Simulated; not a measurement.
Silicon, its oxide and volatile SiO: active and passive oxidation, oxide removal in vacuum and hydrogen. Changing the oxidant fraction y. Computed by a small Python program. Command: `OMP_NUM_THREADS=1 python calculate.py 3013363 3013364 out.jsonl sioeq sweep`. One thread of a shared host (Intel(R) Xeon(R) Processor @ 2.30GHz), about 0.01 s of CPU time with the checks.

Ideal gases, pure solids, standard pressure 1e5 Pa; N_Si = 49.9 atoms/nm^3, N_ox = 22.1 SiO2/nm^3, masses SiO 44.085 u and O2 31.998 u.

Inputs (values chosen for the exercise, modelled on the Si-O-H system):
```
quantity                                            value       unit
dH of Si + SiO2 -> 2 SiO(g)                         692.7     kJ/mol
dS of Si + SiO2 -> 2 SiO(g)                           335  J/(mol K)
temperature T                                        1460          K
total pressure p                                     1000         Pa
gas diffusivity of the oxidant at 273 K and 1e5 Pa   0.81     cm^2/s
diffusivity ratio D(SiO)/D(oxidant)                   0.7          -
boundary layer delta                                  1.8         cm
```

Ambient: H2O in hydrogen.

Constants: R = 8.314462618 J/(mol K); k_B = 1.380649e-23 J/K.

Method:
- At the Si/SiO2 contact p_eq(SiO) = 1e5 Pa x exp[-(dH - T dS)/(2 R T)].
- Wagner's model: across one boundary layer the oxidant flows in and SiO out, Si + H2O -> SiO + H2, so p_SiO(surface) = p_ox/ratio of diffusivities. Oxide forms when this reaches p_eq: p_c = [D(SiO)/D(ox)] p_eq. D = D0 (T/273)^1.75 (1e5/p); etch rate when active = D p_ox/(delta k_B T N_Si). The oxidant pressure at the surface is taken as zero.
- p_ox = y p.

One run for each value; columns: (1) oxidant fraction y (ppm); (2) temperature above which the surface stays bare (K); (3) etch rate at min(p_ox, p_c) (nm/min); (4) p_ox/p_c:
```
(1)       (2)         (3)         (4)
0.019   987.8  9.5921e-03  1.1904e-06
0.08   1022.6  4.0388e-02  5.0123e-06
0.33   1059.5  1.6660e-01  2.0676e-05
1.4    1099.9  7.0679e-01  8.7715e-05
5.8    1142.8  2.9281e+00  3.6339e-04
24     1189.1  1.2116e+01  1.5037e-03
100    1239.6  5.0485e+01  6.2653e-03
420    1294.9  2.1204e+02  2.6314e-02
1700   1353.7  8.5824e+02  1.0651e-01
```

Describe and explain the trends.

Over the rows, temperature above which the surface stays bare (K) rises from 988 to 1350 (exponent d ln y / d ln x 0.024 between the first rows and 0.032 between the last); etch rate at min(p_ox, p_c) (nm/min) rises from 0.00959 to 858 (exponent d ln y / d ln x about 1.0 throughout); p_ox/p_c rises from 1.19e-6 to 0.107 (exponent d ln y / d ln x about 1.0 throughout). The exponent of etch rate at min(p_ox, p_c) stays at 1: supply-limited etching. Each decade of oxidant costs about 74 K in bake temperature on average, more at the hot end.

Extremes, crossings and ranges named in words are read from the listed rows.
